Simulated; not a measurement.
Inside a calculation. Model: silicon, its oxide and volatile SiO: active and passive oxidation, oxide removal in vacuum and hydrogen. Computed by a small Python program that keeps every step. Command: `OMP_NUM_THREADS=1 python calculate.py 3008872 3008873 out.jsonl sioeq walk`. One thread of a shared host (Intel(R) Xeon(R) Processor @ 2.30GHz), about 0.01 s of CPU time with the checks. Intermediate numbers are printed to about 6 digits and carried at full precision; extremes and crossings named in words are read from the listed rows.

Ideal gases, pure solids, standard pressure 1e5 Pa; N_Si = 49.9 atoms/nm^3, N_ox = 22.1 SiO2/nm^3, masses SiO 44.085 u and O2 31.998 u.

Inputs (values chosen for the exercise, modelled on the Si-O-H system):

| quantity | value | unit |
|---|---|---|
| dH of Si + SiO2 -> 2 SiO(g) | 689.1 | kJ/mol |
| dS of Si + SiO2 -> 2 SiO(g) | 329 | J/(mol K) |
| temperature T | 1190 | K |
| total pressure p | 1 | Pa |
| oxidant fraction y | 190 | ppm |
| sticking coefficient s | 0.039 | - |
| oxide thickness d | 1.2 | nm |
| evaporation coefficient alpha of SiO | 0.0023 | - |

Ambient: O2 at low pressure (molecular flow).

Constants: R = 8.314462618 J/(mol K); u = 1.6605390666e-27 kg; k_B = 1.380649e-23 J/K; e = 1.602176634e-19 C; N_A = 6.02214076e+23 1/mol.

## SiO pressure over Si and SiO2

At the Si/SiO2 contact p_eq(SiO) = 1e5 Pa x exp[-(dH - T dS)/(2 R T)]. Free evaporation: flux = alpha p_eq/sqrt(2 pi M k_B T); two SiO remove one SiO2, so the oxide thins at flux/(2 N_ox).

p_eq(SiO) = 0.0294322 Pa

evaporation flux = 0.778709 1/(nm^2 s)

thinning rate = 0.0176178 nm/s

time to remove the oxide in vacuum = 68.1128 s

p_eq rises a decade for each 79 K. Caution: real oxides go by voids that nucleate and spread, which takes longer than uniform thinning.

## Active or passive

At the Si/SiO2 contact p_eq(SiO) = 1e5 Pa x exp[-(dH - T dS)/(2 R T)]. Molecular flow: each O2 that sticks makes two SiO. The surface stays bare (active) while 2 s p_ox/sqrt(M_O2) < alpha p_eq/sqrt(M_SiO), so p_c = alpha p_eq sqrt(M_O2/M_SiO)/(2 s). Etch rate when active = 2 s x flux of O2/N_Si. p_ox = y p.

oxidant pressure p_ox = 1.90e-04 Pa

critical pressure p_c = 7.39386e-04 Pa

p_ox/p_c = 0.256970

etch rate at min(p_ox, p_c) = 0.240607 nm/min

temperature above which the surface stays bare = 1145.31 K

Active: the surface is free of oxide and is etched in step with the oxidant pressure.

## Removing the oxide in this ambient

The net loss of SiO is the evaporation flux alpha p_eq/sqrt(2 pi M k_B T) times (1 - p_ox/p_c); time = 2 N_ox d/flux; none if the net flux is not positive (shown as 0).

net flux of SiO = 0.578604 1/(nm^2 s)

bake time = 91.6689 s

The bake takes 1.3 times as long as in vacuum.

## The boundary against temperature

The formulas are those given above.

Boundary:

| T (K) | p_eq(SiO) (Pa) | p_c (Pa) | largest etch rate, at p_ox = p_c (nm/min) | state at p_ox |
|---|---|---|---|---|
| 973 | 1.24719e-05 | 3.13314e-07 | 4.38785e-04 | passive |
| 1048 | 2.62803e-04 | 6.60207e-06 | 8.90897e-03 | passive |
| 1123 | 3.68573e-03 | 9.25918e-05 | 1.20701e-01 | passive |
| 1198 | 3.71377e-02 | 9.32962e-04 | 1.17751e+00 | active |
| 1273 | 2.85027e-01 | 7.16037e-03 | 8.76696e+00 | active |
| 1348 | 1.74370e+00 | 4.38046e-02 | 5.21198e+01 | active |
| 1423 | 8.81334e+00 | 2.21406e-01 | 2.56398e+02 | active |
| 1498 | 3.78747e+01 | 9.51477e-01 | 1.07392e+03 | active |

From 973 to 1498 K the tolerated oxidant rises by 6.5 decades, with the slope dH/2 = 3.57 eV. The given ambient is active in 5 of the eight rows. At 973 K a bare surface needs under 3.1e-7 Pa of oxidant, which is why cool epitaxy needs ultraclean gas, low pressure or high vacuum.

Checks made by the program: van 't Hoff slope (relative difference below 1e-10).
